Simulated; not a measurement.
Worked calculation: interstitial-substitutional diffusion of a fast metal impurity in a wafer (kick-out and dissociative mechanisms). Computed by a small Python program that keeps every step. Command: `OMP_NUM_THREADS=1 python calculate.py 3025913 3025914 out.jsonl kickout walk`. One thread of a shared host (Intel(R) Xeon(R) Processor @ 2.30GHz), about 0.3 s of CPU time with the checks. Intermediate numbers are printed to about 5 digits and carried at full precision; extremes and crossings named in words are read from the listed rows.

The metal moves as an interstitial A_i and dissolves on lattice sites either by kicking out a self-interstitial (A_i = A_s + I) or by filling a vacancy (A_i + V = A_s). With A_i at its solubility, local equilibrium and c = C_s/C_s*, self-interstitials and vacancies obey C_I/C_I* = 1/c and C_V/C_V* = c.

Inputs (values chosen for the exercise, loosely like those of gold in silicon):
```
quantity                            value      unit
prefactor of D_i C_i*               2e+21  1/(cm s)
energy of D_i C_i*                   2.99        eV
prefactor of D_I C_I*             1.1e+26  1/(cm s)
energy of D_I C_I*                   4.95        eV
prefactor of D_V C_V*             3.8e+22  1/(cm s)
energy of D_V C_V*                   4.13        eV
prefactor of the solubility C_s*  6.9e+22    1/cm^3
energy of C_s*                       1.76        eV
temperature T                        1100         C
wafer thickness d                     775        um
time t                               2100         s
```

Constants: k_B = 8.617333262e-05 eV/K.

## Effective diffusivities

Each transport product and the solubility is prefactor x exp(-energy/(k_B T)). D_A = D_i C_i*/C_s*, D_K = D_I C_I*/C_s*, D_F = D_V C_V*/C_s*. Temperatures in kelvin are T(C) + 273.15.

solubility C_s* = 2.3946e+16 1/cm^3

D_A = 8.8674e-07 cm^2/s

D_K = 3.1225e-09 cm^2/s

D_F = 1.1028e-09 cm^2/s

D_A is 210 times D_K + D_F: in a crystal free of sinks, and as long as D_K/c stays well below D_A, the removal of self-interstitials or the supply of vacancies limits its uptake.

## Diffusivity against concentration

In defect-free silicon dc/dt = d/dx [(D_K/c^2 + D_F) dc/dx], c = 1 at both faces. D_K = D_I C_I*/C_s* and D_F = D_V C_V*/C_s*. The two terms are equal at c* = sqrt(D_K/D_F). Take c = 1, 0.5, 0.2, 0.1, 0.03 and 0.01.

c* = 1.6827

Effective diffusivity (cm^2/s):
```
c     kick-out term       total
1.00     3.1225e-09  4.2253e-09
0.50     1.2490e-08  1.3593e-08
0.20     7.8063e-08  7.9166e-08
0.10     3.1225e-07  3.1336e-07
0.03     3.4695e-06  3.4706e-06
0.01     3.1225e-05  3.1226e-05
```

c* exceeds 1, so kick-out leads at every c reached in in-diffusion. As c falls towards D_K/D_A = 0.0035 the supply of A_i no longer keeps up, and the kick-out term levels off as D_K/(c + D_K/D_A)^2.

## Closed forms

Pure kick-out: the centre rises as c_m = (2/d) sqrt(pi D_K t) while c_m is small. Pure dissociative or sink-rich cases give erfc profiles with depth 2 sqrt(D_F t) or 2 sqrt(D_A t). The short time that the interstitial metal needs to fill the wafer is neglected.

centre value c_m, closed form = 0.11713

depth 2 sqrt(D_F t) = 30.436 um

depth 2 sqrt(D_A t) = 863.05 um

Caution: the depth 2 sqrt(D_A t) exceeds half the wafer, so in a sink-rich wafer the profiles from the two faces overlap and a single erfc no longer holds.

## Profile at time t

Numerical solution on half the wafer: 70 cells graded towards the face (edges at (d/2)(j/70)^2.5), flux = -gradient of the potential u = -D_K/c + D_F c, start c = 1e-4, stiff integration with tolerance 1e-6; results hold three digits (further zeros are padding). Metal per area = 2 C_s* x integral of c over the half wafer.

Profile:
```
depth (um)      c  erfc with D_F alone
0.78        0.972                0.971
1.9         0.934                 0.93
3.9         0.871                0.856
12          0.677                0.577
39          0.387                 0.07
78           0.25             2.90e-04
160         0.161               < 1e-7
270         0.125               < 1e-7
370         0.117               < 1e-7
```

centre value c, numerical = 0.116

metal dissolved per area = 3.87e+14 1/cm^2

c drops to 0.677 within 3 % of the half thickness and is 0.116 at the centre: a U-shaped profile, since D_K/c^2 is small at the faces and large inside. The closed form gives 0.117 at the centre.

Checks made by the program: numerical centre value without vacancies against the square-root law, at c_m = 0.03 (relative difference 3e-03).
